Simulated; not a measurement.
Transient enhanced diffusion after implantation: plus-n interstitials, dissolving clusters and loss to the surface: one step, computed by a small program. Command: `OMP_NUM_THREADS=1 python calculate.py 3016539 3016540 out.jsonl ted walk`. One thread of a shared host (Intel(R) Xeon(R) Processor @ 2.30GHz), about 0.01 s of CPU time with the checks.

The implant leaves n Q interstitials in clusters at depth R_p. While clusters last they hold the free interstitials at a supersaturation S = C_I/C_I*; interstitials drain to the surface, and the part f_I of the dopant diffusion that uses interstitials speeds up in proportion to S.

Question. Duration and total effect at this temperature. The clusters last tau = n Q/J. If they dissolve fully at this T, the extra budget is (D/D* - 1) D* tau.

Inputs (values chosen for the exercise, modelled on phosphorus in silicon): implant dose Q = 9.7e+13 1/cm^2; interstitials kept per ion n = 1.2; anneal (peak) temperature T = 900 C.

Anneal: spike.

flux J = 3.889354e+13 1/(cm^2 s)

enhancement D/D* = 406.5944

equilibrium diffusivity D* = 1.015003e-15 cm^2/s

Give: duration tau; extra budget if complete.

Answer.

duration tau = 2.9928 s

extra budget if complete = 1.2321e-12 cm^2
